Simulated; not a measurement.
Sublimation growth of silicon carbide: vapour species, transport through an inert gas, growth rate and heat balance. Changing the source less seed temperature. Computed by a small Python program. Command: `OMP_NUM_THREADS=1 python calculate.py 3121181 3121182 out.jsonl pvt sweep`. One thread of a shared host (Intel(R) Xeon(R) Processor @ 2.30GHz), about 0.01 s of CPU time with the checks.

One-dimensional transport from source to seed; both surfaces are in equilibrium with SiC and carbon. Silicon is in excess in the vapour, so the carbon flux sets the growth. Molar volume of SiC 12.47 cm^3/mol; masses 28.09, 68.18 and 52.11 g/mol for Si, Si2C and SiC2.

Inputs (values chosen for the exercise, of the order of those over SiC in contact with graphite):
```
quantity,value,unit
A(Si),12.79,-
B(Si),27460,K
A(Si2C),14.88,-
B(Si2C),34230,K
A(SiC2),15.12,-
B(SiC2),34050,K
seed temperature T,2550,K
gap L,1,cm
inert gas pressure p,1100,Pa
diffusivity at 273 K and 1e5 Pa,0.084,cm^2/s
temperature exponent of D,1.74,-
sticking coefficient alpha,1,-
thermal conductivity of the crystal,0.18,W/(cm K)
heat released per mole of SiC,562,kJ/mol
boule length,0.73,cm
```

Constants: k_B = 1.380649e-23 J/K; u = 1.6605390666e-27 kg; N_A = 6.02214076e+23 1/mol.

Method:
- log10(p_i/Pa) = A_i - B_i/T.
- Si/C = (p_Si + 2 p_Si2C + p_SiC2)/(p_Si2C + 2 p_SiC2); the carbon carried is p_Si2C + 2 p_SiC2.
- D = D0 (T_m/273)^n (1e5/p) at the mean temperature T_m. Flux of species i: J_i = (p_source - p_seed)/(R_d + R_i), R_d = k_B T_m L/D, R_i = 2 sqrt(2 pi m_i k_B T_m)/alpha for the two surfaces. Growth rate = (J_Si2C + 2 J_SiC2) V_m/N_A.
- Excess silicon = (J_Si + 2 J_Si2C + J_SiC2)/(J_Si2C + 2 J_SiC2) - 1.
- The heat of growth q = rate x heat/V_m must flow back through the boule and raises its face by q h/k. With the back of the boule held at T, the face sits at T + x where x = q(T + x, dT - x) h/k; other heat flows are left out.

One run for each value:
```
source less seed temperature (K),growth rate (mm/h),rate with self-heating (mm/h),"ratio of carbon carried, source over seed"
5.0,0.069,0.065,1.062
8.7,0.123,0.115,1.110
15.0,0.220,0.206,1.197
27.0,0.426,0.398,1.381
47.0,0.837,0.782,1.745
82.0,1.814,1.693,2.609
140.0,4.504,4.186,4.962
250.0,16.853,15.296,15.613
```

Over the rows, growth rate (mm/h) rises from 0.0693 to 16.9 (exponent d ln y / d ln x 1.0 between the first rows and 2.3 between the last); rate with self-heating (mm/h) rises from 0.0648 to 15.3 (exponent d ln y / d ln x 1.0 between the first rows and 2.2 between the last); ratio of carbon carried, source over seed rises from 1.06 to 15.6 (exponent d ln y / d ln x 0.080 between the first rows and 2.0 between the last). At the low end the exponent of growth rate is 1.04, close to 1: a small driving force.

Caution (rows 82.0, 140, 250): the vapour is not dilute in the inert gas, so convective (Stefan) flow, left out here, raises the flux. Caution (rows 140, 250): rates of several mm/h are above those at which good crystals are usually grown; heat removal and polytype stability then limit.
